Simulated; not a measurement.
# Photoconductance decay in a wafer: bulk and surface recombination modes, and iron detection by pair splitting, step by step

A worked calculation. Computed by a small Python program that keeps every step. Command: `OMP_NUM_THREADS=1 python calculate.py 3110726 3110727 out.jsonl pcd walk`. One thread of a shared host (Intel(R) Xeon(R) Processor @ 2.30GHz), about 0.01 s of CPU time with the checks. Intermediate numbers are printed to about 6 digits and carried at full precision; extremes and crossings named in words are read from the listed rows.

Both faces of the wafer have the same S; injection is low and all coefficients are constant. x runs from -W/2 to W/2.

Inputs (values chosen for the exercise, modelled on p-type silicon):
```
quantity                                   value         unit
thickness W                                  525   micrometre
diffusivity D                               31.2       cm^2/s
bulk lifetime tau_b without iron             200  microsecond
surface recombination velocity S            3100         cm/s
absorption coefficient alpha                 210         1/cm
iron density [Fe]                          8e+11       1/cm^3
electron cross section of Fe_i           1.1e-14         cm^2
effective electron cross section of FeB  3.1e-16         cm^2
thermal velocity v_th                    1.1e+07         cm/s
boron density N_A                          2e+16       1/cm^3
storage temperature T                        300            K
```

Constants: k_B = 8.617333262e-05 eV/K.

## Newton steps for the first mode

h = S W/(2 D). Solve f(b) = b sin b - h cos b = 0 from b = (pi/2) sqrt(h/(h + pi^2/4)), with f'(b) = (1 + h) sin b + b cos b; four steps.

h = 2.60817

Steps:
```
step        b  residual f(b)
0     1.12602   -1.05722e-01
1     1.15427    3.64814e-04
2     1.15418    3.79433e-09
3     1.15418              0
4     1.15418              0
```

## Decay rates of the even modes

Even modes cos(a x) obey b tan b = S W/(2 D) with b = a W/2, odd modes sin(a x) obey -b cot b = S W/(2 D); each decays at the rate 1/tau_b + D a^2.

The first four even modes: b, surface rate and decay time:
```
n      b_n  surface rate D a^2 (1/s)  decay time (microsecond)
0  1.15418               6.03172e+04                   15.3099
1  3.74938               6.36524e+05                    1.5588
2  6.65662               2.00633e+06                    0.4972
3  9.68777               4.24955e+06                    0.2350
```

## Effective lifetime

tau_eff is the decay time of the first mode. The surface time is 1/(D a^2) of that mode; shortcuts for it are W/(2 S), W^2/(pi^2 D) and their sum, whose error is sum/surface time - 1.

tau_eff = 15.3099 microsecond

surface time = 16.5790 microsecond

W/(2 S) = 8.46774 microsecond

W^2/(pi^2 D) = 8.95085 microsecond

error of the sum = 5.06405 %

tau_eff/tau_b = 0.0765495

tau_eff is only 0.077 of tau_b, so it understates the bulk lifetime.

## Weights of the modes

Light from one face makes n(x, 0) proportional to exp(-alpha (x + W/2)). Only even modes carry the thickness average: weight c_n = [sin b/b] int n cos(a x) dx / (int cos^2(a x) dx x mean n), with int exp(-alpha (x + W/2)) cos(a x) dx = [alpha cos b (1 - E) + a sin b (1 + E)]/(alpha^2 + a^2), E = exp(-alpha W), and int cos^2 = W/2 + sin(2 b)/(2 a).

weights c_0 to c_5: 0.685269  0.223871  0.058191  0.018201  0.007002  0.003166

## The decay curve

Mean density = sum_n c_n exp(-t/tau_n) over 60 modes; the local decay time is -1/(d ln n/dt).

Decay:
```
t / (W^2/(pi^2 D))  t (microsecond)  mean density/start  local decay time (microsecond)
0.02                         0.1790            0.928364                          2.9902
0.05                         0.4475            0.860170                          4.0480
0.10                         0.8951            0.782455                          5.4252
0.20                         1.7902            0.682243                          7.7002
0.50                         4.4754            0.524259                         12.6136
1.00                         8.9508            0.382621                         15.0605
2.00                        17.9017            0.212839                         15.3084
```

The local decay time goes from 2.99 to 15.3 microsecond against tau_eff = 15.3. Early on higher modes speed the decay, so a fit must start late.

## Iron from pair splitting

Low-injection rates add: 1/tau = 1/tau_eff + v_th sigma [Fe], with sigma of FeB before and of Fe_i after the pairs are split; [Fe] = C (1/tau_after - 1/tau_before), C = 1/(v_th (sigma_i - sigma_FeB)); a 1 % change needs about [Fe] = 0.01 C/tau_eff. The value for FeB is an effective one that includes re-emission from its level.

lifetime with pairs = 14.6961 microsecond

lifetime after splitting = 6.16838 microsecond

factor C = 8.50412e+12 microsecond/cm^3

drop of the lifetime = 58.0272 %

[Fe] for a 1 % change at this tau_eff = 5.55466e+09 1/cm^3

The other recombination paths cancel in the difference of rates, but they set how large the change is: 58 % is easy to see.

## Pairs form again

Association time tau_a = 5.7e5 (T/N_A) exp(0.66 eV/(k_B T)) s with T in K and N_A in 1/cm^3 (an empirical form); the unpaired share is exp(-t/tau_a).

tau_a = 17.4312 min

time until 5 % have paired = 53.6462 s

time until 99 % have paired = 1.33789 h

Checks made by the program: Newton steps against bracketing (relative difference below 1e-10); sum of 400 weights (relative difference 1e-08).
